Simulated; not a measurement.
# Sublimation growth of silicon carbide: vapour species, transport through an inert gas, growth rate and heat balance, step by step

A worked calculation. Computed by a small Python program that keeps every step. Command: `OMP_NUM_THREADS=1 python calculate.py 3120238 3120239 out.jsonl pvt walk`. One thread of a shared host (Intel(R) Xeon(R) Processor @ 2.30GHz), about 0.01 s of CPU time with the checks. Intermediate numbers are printed to about 6 digits and carried at full precision; extremes and crossings named in words are read from the listed rows.

One-dimensional transport from source to seed; both surfaces are in equilibrium with SiC and carbon. Silicon is in excess in the vapour, so the carbon flux sets the growth. Molar volume of SiC 12.47 cm^3/mol; masses 28.09, 68.18 and 52.11 g/mol for Si, Si2C and SiC2.

Inputs (values chosen for the exercise, of the order of those over SiC in contact with graphite):
```
quantity                             value      unit
A(Si)                                12.82         -
B(Si)                                27470         K
A(Si2C)                              14.92         -
B(Si2C)                              34240         K
A(SiC2)                              15.08         -
B(SiC2)                              34140         K
seed temperature T                    2300         K
source less seed temperature            24         K
gap L                                  4.8        cm
inert gas pressure p                   450        Pa
diffusivity at 273 K and 1e5 Pa       0.12    cm^2/s
temperature exponent of D             1.79         -
sticking coefficient alpha            0.18         -
thermal conductivity of the crystal   0.28  W/(cm K)
heat released per mole of SiC          563    kJ/mol
boule length                           1.9        cm
```

Constants: k_B = 1.380649e-23 J/K; u = 1.6605390666e-27 kg; N_A = 6.02214076e+23 1/mol.

## Vapour at seed and source

log10(p_i/Pa) = A_i - B_i/T. Si/C = (p_Si + 2 p_Si2C + p_SiC2)/(p_Si2C + 2 p_SiC2); the carbon carried is p_Si2C + 2 p_SiC2.

pressures at the seed (Pa): Si 7.52526, Si2C 1.07905, SiC2 1.72394

pressures at the source (Pa): Si 9.99683, Si2C 1.53738, SiC2 2.45364

Si/C in the vapour at the seed = 2.51988

total at the source = 13.9878 Pa

ratio of carbon carried, source over seed = 1.42363

Si is the main species at the seed.

## Transport and growth rate

D = D0 (T_m/273)^n (1e5/p) at the mean temperature T_m. Flux of species i: J_i = (p_source - p_seed)/(R_d + R_i), R_d = k_B T_m L/D, R_i = 2 sqrt(2 pi m_i k_B T_m)/alpha for the two surfaces. Growth rate = (J_Si2C + 2 J_SiC2) V_m/N_A. Excess silicon = (J_Si + 2 J_Si2C + J_SiC2)/(J_Si2C + 2 J_SiC2) - 1.

D = 1221.17 cm^2/s

R_d/R_i for SiC2 = 8.57173

fluxes (1/(cm^2 s)): Si 1.81445e+16, Si2C 3.22283e+15, SiC2 5.20818e+15

growth rate = 0.0101673 mm/h

excess silicon per SiC grown = 1.18476

time for the boule at this rate = 1868.73 h

Diffusion through the gas limits the rate. These fluxes carry 1.2 silicon atoms per SiC beyond what growth needs; they must escape or react with the walls, and the source is left rich in carbon.

## Self-heating of the growth face

The heat of growth q = rate x heat/V_m must flow back through the boule and raises its face by q h/k. With the back of the boule held at T, the face sits at T + x where x = q(T + x, dT - x) h/k; other heat flows are left out.

heat of growth at the first rate = 0.0127511 W/cm^2

rise of the face x = 0.0862639 K

rate with self-heating = 0.0101366 mm/h

loss of rate = 0.301784 %

## Pressure as the throttle

The formulas are those given above.

Against the inert gas pressure:
```
p (Pa)   D (cm^2/s)  R_d/R_i for SiC2  rate (mm/h)
10      5.49526e+04       1.90483e-01  7.99241e-02
30      1.83175e+04       5.71449e-01  6.09037e-02
100     5.49526e+03       1.90483e+00  3.32423e-02
300     1.83175e+03       5.71449e+00  1.44724e-02
1000    5.49526e+02       1.90483e+01  4.86317e-03
3000    1.83175e+02       5.71449e+01  1.67869e-03
10000   5.49526e+01       1.90483e+02  5.09952e-04
30000   1.83175e+01       5.71449e+02  1.70598e-04
80000   6.86908e+00       1.52386e+03  6.40466e-05
```

The exponent d ln(rate)/d ln p is -0.25 between the first rows and -1.00 between the last; R_d equals R_i at p = 52 Pa. At 8e4 Pa the rate is 0.013 of that at 1000 Pa, which is why a high pressure can hold growth back during heat-up. Rows with p below a few times 14 Pa, the vapour pressure of the source, are outside the dilute model.

Checks made by the program: small-dT limit of the rate against the derivative of the pressures (relative difference 7e-06).
